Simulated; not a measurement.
What moves the results: virtual-crystal alloy A(1-x)B(x) in sp3s* tight binding. A value that a table varies takes the place of the one given here.

sp3s* tight binding, nearest neighbours only: anion (a) at 0, cation (c) at a/4 (1,1,1), orbitals s, px, py, pz, s* on each; k in units of 2 pi/a. With phases e_j = exp(i (pi/2) k.n_j) for n = (1,1,1), (1,-1,-1), (-1,1,-1), (-1,-1,1): g0 = (e1+e2+e3+e4)/4, g1 = (e1+e2-e3-e4)/4, g2 = (e1-e2+e3-e4)/4, g3 = (e1-e2-e3+e4)/4. The diagonal holds the levels Esa, Epa, Exa (s*) and Esc, Epc, Exc. Anion-cation block: <sa|sc> = Vss g0; <sa|xc> = Vsapc g1; <xa|sc> = -Vscpa g1; <xa|xc> = Vxx g0; <xa|yc> = <ya|xc> = Vxy g3, <xa|zc> = <za|xc> = Vxy g2, <ya|zc> = <za|yc> = Vxy g1; <s*a|xc> = Vxapc g1; <xa|s*c> = -Vpaxc g1; y and z take g2 and g3 in place of g1; s-s* and s*-s* vanish.

Virtual crystal: a(x) = (1 - x) aA + x aB (Vegard); the six levels are averaged linearly; the seven couplings follow Harrison's rule, V(x) a(x)^2 = (1 - x) V_A aA^2 + x V_B aB^2. No spin-orbit coupling and no disorder. Gaps are measured from the top of the valence band at Gamma; the Delta value is the minimum on (kx,0,0) for kx from 0.5 to 1.

Values chosen for the exercise (A near a published set for GaAs, B for AlAs; such sets place X and L only to about 0.5 eV; not measured data): aA = 5.653 angstrom (lattice constant of A); aB = 5.658 angstrom (of B); pA = (-8.36, 1.037, -2.657, 3.658, 8.57, 6.715, -6.44, 1.962, 5.088, 4.465, 5.787, 4.854, 4.822) eV (order Esa, Epa, Esc, Epc, Exa, Exc, Vss, Vxx, Vxy, Vsapc, Vscpa, Vxapc, Vpaxc); pB = (-7.554, 0.985, -1.163, 3.589, 7.456, 6.707, -6.676, 1.885, 4.277, 5.115, 5.486, 4.505, 5.008) eV (the same for B); x = 0.57 (fraction of B).

## Gaps across the alloy

Bowing b from E(x) = (1 - x) E(0) + x E(1) - b x (1 - x), taken at x = 0.5.

Gaps (eV):
```
x      a (angstrom)   Gamma   Delta       L
0.000        5.6530  1.5465  2.0097  1.6808
0.125        5.6536  1.7337  2.0484  1.8096
0.250        5.6543  1.9210  2.0868  1.9378
0.375        5.6549  2.1084  2.1250  2.0654
0.500        5.6555  2.2958  2.1620  2.1921
0.625        5.6561  2.4834  2.1943  2.3179
0.750        5.6567  2.6711  2.2226  2.4425
0.875        5.6574  2.8589  2.2480  2.5654
1.000        5.6580  3.0468  2.2711  2.6860
```

bowing (eV): Gamma 0.003, Delta -0.086, L -0.035

How do the results move?

The lowest valley changes from Gamma to L near x = 0.29 and from L to the Delta line near x = 0.46 (linear estimate between rows). The bowing is +0.003 (Gamma), -0.086 (Delta) and -0.035 eV (L); a positive value means that the gap sags below the straight line. The virtual crystal leaves out the part of the bowing that comes from disorder and bond relaxation, and this model places the Delta and L valleys only roughly, so crossings, or their absence, can differ from those of the real alloy.

## Two ways to average the couplings

The gaps with the 1/a^2 rule and with a plain linear average of all thirteen parameters.

Gaps (eV):
```
x      Gamma   Delta       L  Gamma, linear  Delta, linear  L, linear
0.10  1.6962  2.0406  1.7839         1.6962         2.0405     1.7838
0.25  1.9210  2.0868  1.9378         1.9209         2.0866     1.9377
0.50  2.2958  2.1620  2.1921         2.2958         2.1618     2.1920
0.75  2.6711  2.2226  2.4425         2.6711         2.2225     2.4423
0.90  2.8965  2.2528  2.5897         2.8965         2.2527     2.5897
```

What does this show, and why?

At x = 0.5 the two rules differ by +0.1 (Gamma), +0.2 (Delta) and +0.2 meV (L), with lattice constants 0.09 % apart: the rule hardly matters for a nearly matched pair.

## Composition and lattice constants

Gaps of the alloy. Each row changes one parameter from the base and keeps the others.

Results:
```
case                 gap Gamma (eV)  gap Delta (eV)  gap L (eV)  kx of the Delta minimum
base                         2.4009          2.1806      2.2627                    0.911
x = 0.52                     2.3259          2.1675      2.2123                    0.929
aA = 5.54 angstrom           2.4032          2.1852      2.2667                    0.905
aB = 5.545 angstrom          2.4001          2.1759      2.2594                    0.918
```

What does this show?

The largest shifts from the base row, up to three for each result and ties (the steps differ in size, so this ranks the rows, not the parameters). gap Gamma (eV): x -0.0750, aA +0.0023, aB -0.0008. gap Delta (eV): x -0.0131, aB -0.0047, aA +0.0046. gap L (eV): x -0.0504, aA +0.0040, aB -0.0033. kx of the Delta minimum: x +0.017, aB +0.007, aA -0.006. The lattice constants enter only through the weights of the couplings. L and Delta lie within 0.15 eV, closer than these parameter sets can order them.

A small program; command `OMP_NUM_THREADS=1 python calculate.py 1451492 1451493 out.jsonl`; about 0.06 s on one thread of a shared Intel(R) Xeon(R) Processor @ 2.30GHz.
